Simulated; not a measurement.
Low-temperature mobility of a two-dimensional electron gas with static screening: one step, computed by a small program.

One subband is filled, the gas is degenerate and scatters at the Fermi circle; one permittivity serves on both sides of the interface. All formulas are in SI units, masses times m_0. Piezoelectric and polar phonons are left out, and n_s is taken as set by a gate, independent of N_i.

Problem. Remote charges. Form factors of a sheet of zero thickness: G(q) = 1, P(q) = exp(-q d). Dielectric function eps(q) = 1 + q_TF G(q)/q, with q = 2 k_F sin(theta/2). Remote charges: <|U|^2> = N_i [e^2 P(q)/(2 eps eps_0 q)]^2. 1/tau_t = (m/(pi hbar^3)) int_0^pi (1 - cos theta) <|U|^2>/eps(q)^2 dtheta; the quantum rate 1/tau_q drops the factor (1 - cos theta); 200 Gauss-Legendre points in s with theta = pi s^2, s from 0 to 1; mu = e tau_t/m.

Inputs (values chosen for the exercise, modelled on a ZnO heterojunction):
```
quantity                                        value    unit
in-plane mass m                                 0.302     m_0
permittivity eps                                 8.43       -
roughness height Delta                           0.26      nm
correlation length Lambda                         1.7      nm
remote charge density N_i                     1.7e+11  1/cm^2
distance d of the charges from the interface       38      nm
```

Wave function: ideal sheet. Roughness spectrum: exponential.

k_F = 0.5137059 1/nm

q_TF = 1.353967 1/nm

effective field F = 0.4569932 MV/cm

Constants: m_0 = 9.1093837015e-31 kg; hbar = 1.054571817e-34 J s; e = 1.602176634e-19 C; eps_0 = 8.8541878128e-12 F/m.

Give: tau_t, charges; tau_q, charges; remote-charge mobility; tau_t/tau_q, charges.

Solution.

tau_t, charges = 30734 ps

tau_q, charges = 19.43 ps

remote-charge mobility = 1.790e+08 cm^2/(V s)

tau_t/tau_q, charges = 1581

Run time: the run behind this needed 0.01 s (wall time) on one thread of Intel Xeon at 2.3 GHz. The host was shared, so the time is rough.
